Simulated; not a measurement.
Inside a calculation. Model: interstitial-substitutional diffusion of a fast metal impurity in a wafer (kick-out and dissociative mechanisms). Computed by a small Python program that keeps every step. Command: `OMP_NUM_THREADS=1 python calculate.py 3029325 3029326 out.jsonl kickout walk`. One thread of a shared host (Intel(R) Xeon(R) Processor @ 2.30GHz), about 0.3 s of CPU time with the checks. Intermediate numbers are printed to about 6 digits and carried at full precision; extremes and crossings named in words are read from the listed rows.

The metal moves as an interstitial A_i and dissolves on lattice sites either by kicking out a self-interstitial (A_i = A_s + I) or by filling a vacancy (A_i + V = A_s). With A_i at its solubility, local equilibrium and c = C_s/C_s*, self-interstitials and vacancies obey C_I/C_I* = 1/c and C_V/C_V* = c.

Inputs (values chosen for the exercise, loosely like those of a heavy transition metal in silicon):
```
quantity,value,unit
prefactor of D_i C_i*,5.6e+22,1/(cm s)
energy of D_i C_i*,3.08,eV
prefactor of D_I C_I*,1.8e+26,1/(cm s)
energy of D_I C_I*,4.93,eV
prefactor of D_V C_V*,5e+22,1/(cm s)
energy of D_V C_V*,4.13,eV
prefactor of the solubility C_s*,2.3e+24,1/cm^3
energy of C_s*,2.12,eV
temperature T,1175,C
wafer thickness d,775,um
time t,120,s
```

Constants: k_B = 8.617333262e-05 eV/K.

## Effective diffusivities

Each transport product and the solubility is prefactor x exp(-energy/(k_B T)). D_A = D_i C_i*/C_s*, D_K = D_I C_I*/C_s*, D_F = D_V C_V*/C_s*. Temperatures in kelvin are T(C) + 273.15.

solubility C_s* = 9.63410e+16 1/cm^3

D_A = 1.11050e-05 cm^2/s

D_K = 1.30114e-08 cm^2/s

D_F = 2.19858e-09 cm^2/s

D_A is 730 times D_K + D_F: in a crystal free of sinks, and as long as D_K/c stays well below D_A, the removal of self-interstitials or the supply of vacancies limits its uptake.

## Diffusivity against concentration

In defect-free silicon dc/dt = d/dx [(D_K/c^2 + D_F) dc/dx], c = 1 at both faces. D_K = D_I C_I*/C_s* and D_F = D_V C_V*/C_s*. The two terms are equal at c* = sqrt(D_K/D_F). Take c = 1, 0.5, 0.2, 0.1, 0.03 and 0.01.

c* = 2.43272

Effective diffusivity (cm^2/s):
```
c,kick-out term,total
1.00,1.30114e-08,1.52100e-08
0.50,5.20457e-08,5.42443e-08
0.20,3.25286e-07,3.27484e-07
0.10,1.30114e-06,1.30334e-06
0.03,1.44571e-05,1.44593e-05
0.01,1.30114e-04,1.30117e-04
```

c* exceeds 1, so kick-out leads at every c reached in in-diffusion. As c falls towards D_K/D_A = 0.0012 the supply of A_i no longer keeps up, and the kick-out term levels off as D_K/(c + D_K/D_A)^2.

## Closed forms

Pure kick-out: the centre rises as c_m = (2/d) sqrt(pi D_K t) while c_m is small. Pure dissociative or sink-rich cases give erfc profiles with depth 2 sqrt(D_F t) or 2 sqrt(D_A t). The short time that the interstitial metal needs to fill the wafer is neglected.

centre value c_m, closed form = 0.0571553

depth 2 sqrt(D_F t) = 10.2729 um

depth 2 sqrt(D_A t) = 730.094 um

Caution: the depth 2 sqrt(D_A t) exceeds half the wafer, so in a sink-rich wafer the profiles from the two faces overlap and a single erfc no longer holds.

## Profile at time t

Numerical solution on half the wafer: 70 cells graded towards the face (edges at (d/2)(j/70)^2.5), flux = -gradient of the potential u = -D_K/c + D_F c, start c = 1e-4, stiff integration with tolerance 1e-6; results hold three digits (further zeros are padding). Metal per area = 2 C_s* x integral of c over the half wafer.

Profile:
```
depth (um),c,erfc with D_F alone
0.78,0.926,0.914
1.9,0.835,0.794
3.9,0.709,0.591
12,0.438,0.0985
39,0.204,7.92e-08
78,0.125,< 1e-7
160,0.079,< 1e-7
270,0.0613,< 1e-7
370,0.057,< 1e-7
```

centre value c, numerical = 0.0569

metal dissolved per area = 8.47e+14 1/cm^2

c drops to 0.438 within 3 % of the half thickness and is 0.0569 at the centre: a U-shaped profile, since D_K/c^2 is small at the faces and large inside. The closed form gives 0.0572 at the centre.

Checks made by the program: numerical centre value without vacancies against the square-root law, at c_m = 0.03 (relative difference 3e-03).
